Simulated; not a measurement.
# Charge stability of a double quantum dot, constant-interaction model with a charge sensor: effects of single changes

Capacitance matrix C = [[C1, -Cm], [-Cm, C2]], C1 = G1 + X1 + Cm + L1, C2 = G2 + X2 + Cm + L2. Gate charges n1 = (G1 V1 + X1 V2)/q, n2 = (X2 V1 + G2 V2)/q. The state (N1, N2) has U = (1/2) d^T E d with d = (N1 - n1, N2 - n2) and E = q^2 C^(-1). Leads at 0 V; no tunnel coupling, spin or level spacing. The sensor reads s1 <N1> + s2 <N2>.

Values chosen for this exercise:

| symbol | value | unit | meaning |
|---|---|---|---|
| G1 | 23 | aF | gate 1 to dot 1 |
| G2 | 21 | aF | gate 2 to dot 2 |
| X1 | 5.9 | aF | gate 2 to dot 1 |
| X2 | 0.89 | aF | gate 1 to dot 2 |
| Cm | 28 | aF | between the dots |
| L1 | 120 | aF | dot 1 to leads and ground |
| L2 | 67 | aF | dot 2 to leads and ground |
| s1 | 0.71 |  | sensor weight of dot 1 |
| s2 | 0.43 |  | sensor weight of dot 2 |
| T | 0.63 | K | temperature |
| V2 | 3.69 | mV | voltage of gate 2 |

Constants: q = 1.602176634e-19 C, kB = 1.380649e-23 J/K, Vt = kB T/q. Results are converted to the units shown.

Each table varies one quantity; the others keep the values above.

## From two dots to one

The states (0,0), (1,0), (0,1) meet where E n = (EC1/2, EC2/2), and (1,1), (1,0), (0,1) where E n = (EC1/2 + ECm, EC2/2 + ECm); the gate voltages follow from n.

Results:
```
Cm (aF)	EC1 (meV)	ECm (meV)	ECm/EC1	separation of the triple points in n1 + n2
0.98	1.069	0.01166	0.01090	0.01730
2.1	1.061	0.02450	0.02308	0.03636
4.4	1.047	0.04936	0.04716	0.07326
9.5	1.017	0.09823	0.09655	0.1458
20	0.9697	0.1781	0.1837	0.2643
43	0.9007	0.2937	0.3260	0.4358
93	0.8244	0.4215	0.5113	0.6256
420	0.7208	0.5949	0.8253	0.8830
900	0.6972	0.6345	0.9101	0.9418
```

Estimate the missing row, Cm = 200 aF.

Computed row:
```
Cm (aF)	EC1 (meV)	ECm (meV)	ECm/EC1	separation of the triple points in n1 + n2
200	0.7613	0.5271	0.6923	0.7823
```

With this row back in the table: ECm/EC1 rises from 0.0109 to 0.910 (it equals Cm/C2), and the separation rises from 0.0173 to 0.942. Zero means a square lattice of independent dots; 1 means parallel lines one electron apart, as for a single large dot. EC1 falls from 1.07 to 0.697 meV.

## A scan of gate 1

Same model as above.

Thermal means over all states within two electrons of the gate charges.

A scan of gate 1:
```
V1 (mV)	<N1>	<N2>	sensor	N1 of the ground state	N2 of the ground state
1.13	0.062	0.6835	0.338	0	1
2.42	0.453	0.5221	0.546	0	1
3.71	0.911	0.2850	0.769	1	0
5.01	0.993	0.4293	0.890	1	0
6.3	1.001	0.6580	0.993	1	1
7.59	1.013	0.8237	1.074	1	1
8.88	1.143	0.8208	1.164	1	1
10.2	1.698	0.5404	1.438	2	0
11.5	1.974	0.6000	1.659	2	1
12.8	1.999	0.7904	1.759	2	1
14	2.002	0.8998	1.809	2	1
15.3	2.031	0.9390	1.846	2	1
16.6	2.320	0.8287	2.004	2	1
```

What does the table show?

The ground state changes 4 time(s) between the rows listed: (0,1) to (1,0); (1,0) to (1,1); (1,1) to (2,0); (2,0) to (2,1). Adding to dot 1 moves the sensor by s1 = 0.71, adding to dot 2 by s2 = 0.43, and a shift from dot 2 to dot 1 by 0.280. Far from triple points dot 1 gains an electron about every q/(G1 + X2 Cm/C2) = 6.90 mV.

## Across the interdot transition

The gate charges are n1 = 0.5000 + x, n2 = 0.5000 - x, a line through the middle of the (1,0)-(0,1) boundary. The detuning is U(0,1) - U(1,0); thermal means over all states within two electrons.

Across the interdot transition:
```
x	detuning (meV)	<N1>	<N2>	sensor
-0.17	-0.3256	0.01551	0.9947	0.4387
-0.13	-0.2490	0.03151	0.9834	0.4452
-0.085	-0.1628	0.08174	0.9378	0.4613
-0.043	-0.0823	0.2169	0.7999	0.4980
0	0.0000	0.5000	0.5000	0.5700
0.043	0.0823	0.7831	0.2001	0.6420
0.085	0.1628	0.9183	0.06220	0.6787
0.13	0.2490	0.9685	0.01663	0.6948
0.17	0.3256	0.9845	0.005319	0.7013
```

<N1> rises from 0.0155 to 0.984 while <N2> falls from 0.995 to 0.00532; their sum stays within 0.020 of 1. The detuning moves by EC1 + EC2 - 2 ECm = 1.92 meV for each unit of x. The step is broader than a Fermi function of width kB T = 0.0543 meV, since (0,0) and (1,1) lie only ECm/2 = 2.1 kB T above the two states at x = 0 and are populated too.

Computed by a small program: `OMP_NUM_THREADS=1 python calculate.py 2470005 2470006 out.jsonl`, one thread of a shared Intel Xeon 2.30GHz, about 0.01 s for the whole run.
